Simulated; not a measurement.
Silicon, its oxide and volatile SiO: active and passive oxidation, oxide removal in vacuum and hydrogen: one step, computed by a small program. Command: `OMP_NUM_THREADS=1 python calculate.py 3021377 3021378 out.jsonl sioeq walk`. One thread of a shared host (Intel(R) Xeon(R) Processor @ 2.30GHz), about 0.01 s of CPU time with the checks.

Ideal gases, pure solids, standard pressure 1e5 Pa; N_Si = 49.9 atoms/nm^3, N_ox = 22.1 SiO2/nm^3, masses SiO 44.085 u and O2 31.998 u.

Task: Active or passive. At the Si/SiO2 contact p_eq(SiO) = 1e5 Pa x exp[-(dH - T dS)/(2 R T)]. Molecular flow: each O2 that sticks makes two SiO. The surface stays bare (active) while 2 s p_ox/sqrt(M_O2) < alpha p_eq/sqrt(M_SiO), so p_c = alpha p_eq sqrt(M_O2/M_SiO)/(2 s). Etch rate when active = 2 s x flux of O2/N_Si. p_ox = y p.

Inputs (values chosen for the exercise, modelled on the Si-O-H system):

| quantity | value | unit |
|---|---|---|
| dH of Si + SiO2 -> 2 SiO(g) | 694.4 | kJ/mol |
| dS of Si + SiO2 -> 2 SiO(g) | 341 | J/(mol K) |
| temperature T | 1140 | K |
| total pressure p | 1 | Pa |
| oxidant fraction y | 42000 | ppm |
| sticking coefficient s | 0.0069 | - |
| evaporation coefficient alpha of SiO | 0.0075 | - |

Ambient: O2 at low pressure (molecular flow).

Constants: R = 8.314462618 J/(mol K); u = 1.6605390666e-27 kg; k_B = 1.380649e-23 J/K.

Give: oxidant pressure p_ox; critical pressure p_c; p_ox/p_c; etch rate at min(p_ox, p_c); temperature above which the surface stays bare.

Result:

oxidant pressure p_ox = 0.042 Pa

critical pressure p_c = 0.0046035 Pa

p_ox/p_c = 9.1235

etch rate at min(p_ox, p_c) = 1.0538 nm/min

temperature above which the surface stays bare = 1213.2 K

Passive: oxide covers the surface; the rate given is the largest active one, reached just below p_c.
